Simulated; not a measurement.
Interface traps by the conductance method, one level: two steps of the calculation.

MOS capacitor on an n-type substrate; psi is the band bending, negative in depletion; only majority carriers are counted. The traps exchange electrons with the conduction band; their admittance lies in parallel with Cd, and that pair in series with Cox and Rs. w = 2 pi f.

Parameters, values chosen for the exercise:
- Rs = 0.06 ohm cm^2 (series resistance times area)
- f = 1.3e5 Hz (signal frequency)

Question 1. What the bridge reads. Z = Rs + 1/(i w Cox) + 1/(Gp + i w Cp); the bridge reads 1/Z = Gm + i w Cm.

Cox = 1438.8055 nF/cm^2
Gp/w = 222.72095 nF/cm^2
Cp = 268.14793 nF/cm^2

Wanted: Cm; Gm/w.

Answer 1.

Cm = 242.58 nF/cm^2
Gm/w = 157.32 nF/cm^2

Question 2. Extraction from the readings. Ignoring Rs: Gp/w = w Cox^2 Gm/[Gm^2 + w^2 (Cox - Cm)^2].

Cox = 1438.8055 nF/cm^2
Cm = 242.57677 nF/cm^2
Gm/w = 157.32190 nF/cm^2

Give: extracted Gp/w.

Answer 2.

extracted Gp/w = 223.73 nF/cm^2

The uncorrected series resistance makes this 0.45 % above the true Gp/w.

Range of the model: In a narrow-gap semiconductor minority carriers respond as well once the bending nears the inversion point; they are left out.

Numbers from a small program (`OMP_NUM_THREADS=1 python calculate.py 2030072 2030073 out.jsonl`; about 0.01 s on one thread of a shared Intel Xeon 2.30GHz).
